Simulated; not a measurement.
# Speciation in dilute and buffered hydrofluoric acid, oxide etch rate and bath loading, step by step

A worked calculation. Computed by a small Python program that keeps every step. Command: `OMP_NUM_THREADS=1 python calculate.py 3121281 3121282 out.jsonl hfetch walk`. One thread of a shared host (Intel(R) Xeon(R) Processor @ 2.30GHz), about 0.01 s of CPU time with the checks. Intermediate numbers are printed to about 7 digits and carried at full precision; extremes and crossings named in words are read from the listed rows.

Concentrations stand for activities, NH4+ and Cl- are spectators, and water ionisation is neglected. H, F and HF2 denote the ions H+, F- and HF2-. The base temperature is 298 K.

Inputs (values chosen for the exercise, of the order of those for thermal oxide at room temperature):
```
quantity                            value            unit
HF added                            0.075           mol/L
NH4F added                            0.1           mol/L
HCl added                               0           mol/L
K1 = [H][F]/[HF]                 0.000684           mol/L
K2 = [HF2]/([HF][F])                  4.3           L/mol
K3 = [H2F2]/[HF]^2                      0           L/mol
rate constant of neutral HF k_a        13  nm L/(min mol)
rate constant of HF2 k_b               58  nm L/(min mol)
activation energy                    0.31              eV
temperature error                     2.9               K
oxide removed per wafer               5.9              nm
wafer diameter                         15              cm
bath volume                            40               L
wafers processed                      100               -
```

Constants: k_B = 8.617333262e-05 eV/K.

## One trial

Fluoride balance: [HF] + [F] + 2 [HF2] + 2 [H2F2] = HF added + NH4F added. Acid balance: [H] + [HF] + [HF2] + 2 [H2F2] = HF added + HCl added. For a trial [H], [HF] = [H][F]/K1, and the fluoride balance is a quadratic in [F]. Take pH = 3. The residual is the left side of the acid balance less the right.

[F] = 0.05540441 mol/L

[HF] = 0.08100060 mol/L

[HF2] = 0.01929750 mol/L

[H2F2] = 0 mol/L

residual = 0.02629809 mol/L

The residual is positive: the trial holds too much acid, so the pH lies above 3.

## Bisection in pH

Ten halvings of the interval from -1 to 7; a positive residual moves the lower end up.

Steps:
```
step        low     high  trial pH  residual (mol/L)
1     -1.000000  7.00000  3.000000        0.02629809
2      3.000000  7.00000  5.000000       -0.07072583
3      3.000000  5.00000  4.000000       -0.04426858
4      3.000000  4.00000  3.500000       -0.01274732
5      3.000000  3.50000  3.250000        0.00643666
6      3.250000  3.50000  3.375000       -0.00332222
7      3.250000  3.37500  3.312500        0.00152569
8      3.312500  3.37500  3.343750       -0.00090744
9      3.312500  3.34375  3.328125        0.00030699
10     3.328125  3.34375  3.335938       -0.00030078
```

## Equilibrium

The root is refined to 1e-13 in pH = -log10 [H].

pH = 3.332069

[F] = 0.08117970 mol/L

[HF] = 0.05524868 mol/L

[HF2] = 0.01928581 mol/L

[H2F2] = 0 mol/L

The largest share of the fluorine, 46 %, is in F-.

## Etch rate

Rate = k_a ([HF] + 2 [H2F2]) + k_b [HF2], an empirical two-term form. Time = oxide/rate; a temperature error changes the rate by exp((E_a/k_B)(1/298 - 1/(298 + error))) - 1.

etch rate = 1.836810 nm/min

share of HF2 in the rate = 60.89781 %

etch time = 192.7255 s

rate change from the temperature error = 12.33836 %

## Trading HF for NH4F at fixed fluoride

Total fluoride is held at HF + NH4F added, without HCl; x is the share added as HF.

Against x:
```
x           pH  [F] (mol/L)  [HF] (mol/L)  [HF2] (mol/L)  rate (nm/min)
0.05  4.665667    0.1626790     0.0051358     0.00359260       0.275136
0.15  4.093827    0.1390389     0.0163777     0.00979170       0.780829
0.30  3.636881    0.1063306     0.0358691     0.01640014       1.417507
0.40  3.396871    0.0865276     0.0507256     0.01887341       1.754090
0.50  3.173540    0.0684299     0.0670887     0.01974073       2.017115
0.60  2.953021    0.0521003     0.0848718     0.01901394       2.206142
0.75  2.602065    0.0310743     0.1135743     0.01517572       2.356658
0.90  2.186491    0.0149111     0.1418932     0.00909785       2.372287
1.00  1.873941    0.0079955     0.1562599     0.00537230       2.342972
```

[HF2] is largest at x = 0.5 and the rate at x = 0.9 among these rows; HF2 needs both HF and F. At its best the mixture etches 1.01 times as fast as HF alone.

## Bath loading

Loading: SiO2 + 6 HF -> 2 H + SiF6(2-) + 2 H2O. With y mol/L of oxide dissolved, 6 y of fluoride is bound and 4 y of acid is used up: the balances use fluoride - 6 y and acid - 4 y. y = wafers x area x thickness x 0.03745 mol/cm^3/volume, one face of each wafer.

oxide dissolved y = 0.009761493 mmol/L

pH after loading = 3.332241

rate after loading = 1.835787 nm/min

change of the rate = -0.05567893 %

Checks made by the program: charge balance [H] + [NH4] = [F] + [HF2] + [Cl] (relative difference below 1e-10).
